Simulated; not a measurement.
Gas equilibrium in the Si-H-Cl system over solid silicon: deposition, etching and selectivity: one step, computed by a small program. Command: `OMP_NUM_THREADS=1 python calculate.py 3013952 3013953 out.jsonl sicl walk`. One thread of a shared host (Intel(R) Xeon(R) Processor @ 2.30GHz), about 0.2 s of CPU time with the checks.

Ideal gas over pure silicon; species H2, HCl, SiCl4, SiHCl3, SiH2Cl2, SiCl2; Cl2 and SiH4 are negligible. Pressures in bar.

Question. Equilibrium constants. K_i = exp[-(dH_i - T dS_i)/(R T)]. Eliminating Cl2 with HCl, a species SiH_a Cl_c has p = K_i K_HCl^(-c) p(HCl)^c p(H2)^((a - c)/2) =: Q_i p(HCl)^c p(H2)^((a - c)/2).

Inputs (values chosen for the exercise, modelled on the Si-H-Cl system): temperature T = 1080 K.

Silicon source: SiHCl3.

dH of formation from Si, H2, Cl2 (kJ/mol): HCl -94.62, SiCl4 -659.9, SiHCl3 -498.7, SiH2Cl2 -323.1, SiCl2 -171.3

dS of formation (J/(mol K)): HCl 6.04, SiCl4 -129, SiHCl3 -105, SiH2Cl2 -91, SiCl2 36.3

Constants: R = 8.314462618 J/(mol K).

Give: log10 K_i; log10 Q_i.

Answer.

log10 K_i: HCl 4.892, SiCl4 25.178, SiHCl3 18.635, SiH2Cl2 10.873, SiCl2 10.181

log10 Q_i: SiCl4 5.6106, SiHCl3 3.9596, SiH2Cl2 1.0898, SiCl2 0.3974
